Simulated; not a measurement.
From tau_t/tau_q, charges back to distance d of the charges from the interface: low-temperature mobility of a two-dimensional electron gas with static screening. Computed by a small Python program. Command: `OMP_NUM_THREADS=1 python calculate.py 3012323 3012324 out.jsonl twodeg inv`. One thread of a shared host (Intel(R) Xeon(R) Processor @ 2.30GHz), about 0.02 s of CPU time with the checks.

One subband is filled, the gas is degenerate and scatters at the Fermi circle; one permittivity serves on both sides of the interface. All formulas are in SI units, masses times m_0. Piezoelectric and polar phonons are left out, and n_s is taken as set by a gate, independent of N_i.

Inputs (values chosen for the exercise, modelled on a ZnO heterojunction):
```
quantity                     value    unit
in-plane mass m              0.312     m_0
mass across the layer m_z    0.312     m_0
permittivity eps               8.4       -
valley degeneracy g_v            1       -
sheet density n_s            2e+12  1/cm^2
depletion charge N_d       3.7e+10  1/cm^2
roughness height Delta        0.57      nm
correlation length Lambda      2.1      nm
remote charge density N_i  8.3e+11  1/cm^2
```

Wave function: Fang-Howard. Roughness spectrum: exponential.

Constants: m_0 = 9.1093837015e-31 kg; e = 1.602176634e-19 C; eps_0 = 8.8541878128e-12 F/m; hbar = 1.054571817e-34 J s.

Method:
- k_F = sqrt(2 pi n_s/g_v); E_F = hbar^2 k_F^2/(2 m); q_TF = g_v m e^2/(2 pi eps eps_0 hbar^2); Fang-Howard parameter b = [12 m_z e^2 (N_d + 11 n_s/32)/(eps eps_0 hbar^2)]^(1/3), mean depth 3/b; effective field F = e (N_d + n_s/2)/(eps eps_0).
- Form factors with u = q/b: screening G(q) = [1 + 9u/8 + 3u^2/8]/(1 + u)^3, remote charge P(q) = exp(-q d)/(1 + u)^3. Dielectric function eps(q) = 1 + q_TF G(q)/q, with q = 2 k_F sin(theta/2).
- Remote charges: <|U|^2> = N_i [e^2 P(q)/(2 eps eps_0 q)]^2.
- 1/tau_t = (m/(pi hbar^3)) int_0^pi (1 - cos theta) <|U|^2>/eps(q)^2 dtheta; the quantum rate 1/tau_q drops the factor (1 - cos theta); 200 Gauss-Legendre points in s with theta = pi s^2, s from 0 to 1; mu = e tau_t/m.

Task: A run gave the result below. Find the distance d of the charges from the interface, known to lie between 4.1 and 8 nm.

tau_t/tau_q, charges = 28.25288

Result:

Each step takes the trial c = (a f_b - b f_a)/(f_b - f_a), f being the result less the target and a, b, c the logarithms of the listed values; c replaces end b, the old b replaces a if the sign of f changed, and otherwise f_a is halved.

Scan of the range:
```
distance d of the charges from the interface (nm)  tau_t/tau_q, charges
4.10                                                            18.2752
4.58                                                            21.3794
5.12                                                            25.1541
5.73                                                            29.7676
6.40                                                            35.2551
7.16                                                            42.0095
8.00                                                            50.1311
```

False position (Illinois rule, in the logarithm of the input) inside the bracket:
```
step    end a    end b    trial  tau_t/tau_q, charges
1     5.12000  5.73000  5.52211               28.1541
2     5.73000  5.52211  5.53462               28.2500
3     5.73000  5.53462  5.53536               28.2556
4     5.53462  5.53536  5.53500               28.2529
5     5.53536  5.53500  5.53500               28.2529
```

tau_t/tau_q, charges rises at every point of a 13-point scan of the range (every second point is shown), so one value fits; it is bracketed by 5.12 and 5.73. Answer: distance d of the charges from the interface = 5.535 nm.
